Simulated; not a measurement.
Inside a calculation. Model: photoconductance decay in a wafer: bulk and surface recombination modes, and iron detection by pair splitting. Computed by a small Python program that keeps every step. Command: `OMP_NUM_THREADS=1 python calculate.py 3111727 3111728 out.jsonl pcd walk`. One thread of a shared host (Intel(R) Xeon(R) Processor @ 2.30GHz), about 0.01 s of CPU time with the checks. Intermediate numbers are printed to about 6 digits and carried at full precision; extremes and crossings named in words are read from the listed rows.

Both faces of the wafer have the same S; injection is low and all coefficients are constant. x runs from -W/2 to W/2.

Inputs (values chosen for the exercise, modelled on p-type silicon):
```
quantity                                   value         unit
thickness W                                  300   micrometre
diffusivity D                               27.7       cm^2/s
bulk lifetime tau_b without iron             770  microsecond
surface recombination velocity S            1800         cm/s
absorption coefficient alpha                  13         1/cm
iron density [Fe]                        3.2e+11       1/cm^3
electron cross section of Fe_i           4.5e-15         cm^2
effective electron cross section of FeB  3.8e-16         cm^2
thermal velocity v_th                    1.1e+07         cm/s
boron density N_A                        7.3e+15       1/cm^3
storage temperature T                        300            K
```

Constants: k_B = 8.617333262e-05 eV/K.

## Newton steps for the first mode

h = S W/(2 D). Solve f(b) = b sin b - h cos b = 0 from b = (pi/2) sqrt(h/(h + pi^2/4)), with f'(b) = (1 + h) sin b + b cos b; four steps.

h = 0.974729

Steps:
```
step         b  residual f(b)
0     0.835888   -3.34353e-02
1     0.852395    1.84621e-04
2     0.852305    5.34984e-09
3     0.852305              0
4     0.852305              0
```

## Decay rates of the even modes

Even modes cos(a x) obey b tan b = S W/(2 D) with b = a W/2, odd modes sin(a x) obey -b cot b = S W/(2 D); each decays at the rate 1/tau_b + D a^2.

The first four even modes: b, surface rate and decay time:
```
n      b_n  surface rate D a^2 (1/s)  decay time (microsecond)
0  0.85231               8.94309e+04                   11.0218
1  3.41929               1.43936e+06                    0.6941
2  6.43355               5.09564e+06                    0.1962
3  9.52674               1.11734e+07                    0.0895
```

## Effective lifetime

tau_eff is the decay time of the first mode. The surface time is 1/(D a^2) of that mode; shortcuts for it are W/(2 S), W^2/(pi^2 D) and their sum, whose error is sum/surface time - 1.

tau_eff = 11.0218 microsecond

surface time = 11.1818 microsecond

W/(2 S) = 8.33333 microsecond

W^2/(pi^2 D) = 3.29202 microsecond

error of the sum = 3.96659 %

tau_eff/tau_b = 0.0143140

tau_eff is only 0.014 of tau_b, so it understates the bulk lifetime.

## Weights of the modes

Light from one face makes n(x, 0) proportional to exp(-alpha (x + W/2)). Only even modes carry the thickness average: weight c_n = [sin b/b] int n cos(a x) dx / (int cos^2(a x) dx x mean n), with int exp(-alpha (x + W/2)) cos(a x) dx = [alpha cos b (1 - E) + a sin b (1 + E)]/(alpha^2 + a^2), E = exp(-alpha W), and int cos^2 = W/2 + sin(2 b)/(2 a).

weights c_0 to c_5: 0.985988  0.012512  0.001114  0.000237  0.000077  0.000032

## The decay curve

Mean density = sum_n c_n exp(-t/tau_n) over 60 modes; the local decay time is -1/(d ln n/dt).

Decay:
```
t / (W^2/(pi^2 D))  t (microsecond)  mean density/start  local decay time (microsecond)
0.02                        0.06584            0.992431                          8.9210
0.05                        0.16460            0.981765                          9.3241
0.10                        0.32920            0.964974                          9.7302
0.20                        0.65840            0.933698                         10.2097
0.50                        1.64601            0.850374                         10.8009
1.00                        3.29202            0.731509                         10.9974
2.00                        6.58405            0.542549                         11.0215
```

The local decay time goes from 8.92 to 11.0 microsecond against tau_eff = 11.0.

## Iron from pair splitting

Low-injection rates add: 1/tau = 1/tau_eff + v_th sigma [Fe], with sigma of FeB before and of Fe_i after the pairs are split; [Fe] = C (1/tau_after - 1/tau_before), C = 1/(v_th (sigma_i - sigma_FeB)); a 1 % change needs about [Fe] = 0.01 C/tau_eff. The value for FeB is an effective one that includes re-emission from its level.

lifetime with pairs = 10.8616 microsecond

lifetime after splitting = 9.38354 microsecond

factor C = 2.20653e+13 microsecond/cm^3

drop of the lifetime = 13.6084 %

[Fe] for a 1 % change at this tau_eff = 2.00198e+10 1/cm^3

The other recombination paths cancel in the difference of rates, but they set how large the change is: 14 % is easy to see.

## Pairs form again

Association time tau_a = 5.7e5 (T/N_A) exp(0.66 eV/(k_B T)) s with T in K and N_A in 1/cm^3 (an empirical form); the unpaired share is exp(-t/tau_a).

tau_a = 47.7567 min

time until 5 % have paired = 146.976 s

time until 99 % have paired = 3.66546 h

Checks made by the program: Newton steps against bracketing (relative difference below 1e-10); sum of 400 weights (relative difference 1e-10).
